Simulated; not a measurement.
p-channel MOS with a buried SiGe layer: buried and surface channels: two steps of the calculation.

Gate, insulator, undoped silicon cap (tc), undoped SiGe layer (tw), n-type body with full ionisation. One permittivity for all semiconductor layers. u is the upward band bending at the top of the SiGe layer, where the buried holes p2 sit as a sheet; the surface holes p1 sit at the insulator. Each sheet is one two-dimensional band: p = D Vt ln(1 + exp(eta)), D = m m0 q/(pi hbar^2). E0 = Eg - Vt ln(Nc/Nd) is the height of the Fermi level above the valence edge in the neutral body. Cox = eps0 eox/tox.

Parameters, values chosen for the exercise; band and dielectric values close to those of silicon:
- T = 300 K (temperature)
- Eg = 1.11 eV (band gap)
- eps_r = 11.6 (relative permittivity)
- Nc = 2.85e19 cm^-3 (conduction-band density of states at T)
- eox = 3.9 (relative permittivity of the gate insulator (close to silicon dioxide))
- tox = 1.5 nm (insulator thickness)
- Nd = 1.3e17 cm^-3 (donor density of the body below the channel)
- Vfb = 0.42 V (flat-band voltage)
- x = 0.27 (germanium fraction of the buried layer)
- kv = 0.71 eV (valence-band offset per unit of x)
- tc = 5.2 nm (silicon cap thickness)
- tw = 6.1 nm (thickness of the SiGe layer)
- m1 = 0.57 m0 (density-of-states mass of holes at the surface)
- m2 = 0.34 m0 (density-of-states mass of holes in the SiGe)
- u1 = 59 cm^2/(V s) (hole mobility at the surface)
- u2 = 160 cm^2/(V s) (hole mobility in the SiGe)
- Eq = 0.03 eV (quantisation energy, taken equal in both channels)
- Vg = -0.95 V (gate voltage)

Constants: q = 1.602176634e-19 C, kB = 1.380649e-23 J/K, hbar = 1.054571817e-34 J s, m0 = 9.1093837015e-31 kg, Vt = kB T/q, eps0 = 8.8541878128e-14 F/cm where lengths are in cm. Results are converted to the units shown.

Question 1. New u. Depletion below the SiGe: u - Vt = q Nd W^2/(2 eps0 eps_r) + q Nd W tw/(eps0 eps_r); N_dep = Nd W; eta2 = (u + kv x - Eq - E0)/Vt; us = u + q (N_dep + p2) tc/(eps0 eps_r); eta1 = (us - Eq - E0)/Vt; Vg = Vfb - us - q (N_dep + p1 + p2)/Cox. Newton step u(new) = u - (Vg(u) - Vg)/s, s = dVg/du by central differences over 1e-6 V.

u at the start = 0.82 V

Give: W; N_dep; p2; us; p1; Vg(u); s; u after iteration 1.

Answer 1.

W = 82.610 nm
N_dep = 1.0739e12 cm^-2
p2 = 3.4126e12 cm^-2
us = 1.1839 V
p1 = 4.3644e13 cm^-2
Vg(u) = -4.1137 V
s = -147.04
u after iteration 1 = 0.79848 V

Question 2. Hole sheets and mean mobility. Share p2/(p1 + p2); mean mobility (u1 p1 + u2 p2)/(p1 + p2); field in the cap q (N_dep + p2)/(eps0 eps_r).

converged u = 0.78929472 V

Wanted: p2; p1; share in the SiGe; mean mobility; field in the cap; drop across the cap.

Answer 2.

p2 = 1.4082e12 cm^-2
p1 = 3.0173e12 cm^-2
share in the SiGe = 31.820 %
mean mobility = 91.138 cm^2/(V s)
field in the cap = 0.38370 MV/cm
drop across the cap = 0.19952 V

The drop across the cap is 1.04 of the offset kv x = 0.192 eV, so the surface is the deeper well for holes.

Range of the model: Fixed quantisation energies and sheet charges are rough: real levels rise with the field, and thin caps let the two channels merge.

Numbers from a small program (`OMP_NUM_THREADS=1 python calculate.py 2042062 2042063 out.jsonl`; about 0.02 s on one thread of a shared Intel Xeon 2.30GHz).
